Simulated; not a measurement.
Transient enhanced diffusion after implantation: plus-n interstitials, dissolving clusters and loss to the surface: one step, computed by a small program.

The implant leaves n Q interstitials in clusters at depth R_p. While clusters last they hold the free interstitials at a supersaturation S = C_I/C_I*; interstitials drain to the surface, and the part f_I of the dopant diffusion that uses interstitials speeds up in proportion to S.

Problem. Duration and total effect at this temperature. The clusters last tau = n Q/J. If they dissolve fully at this T, the extra budget is (D/D* - 1) D* tau.

Inputs (values chosen for the exercise, modelled on phosphorus in silicon): implant dose Q = 7.1e+13 1/cm^2; interstitials kept per ion n = 1; anneal (peak) temperature T = 775 C.

Anneal: isothermal.

flux J = 1.574761e+12 1/(cm^2 s)

enhancement D/D* = 8839.961

equilibrium diffusivity D* = 1.010582e-17 cm^2/s

Give: duration tau; extra budget if complete.

Solution.

duration tau = 45.09 s

extra budget if complete = 4.027e-12 cm^2
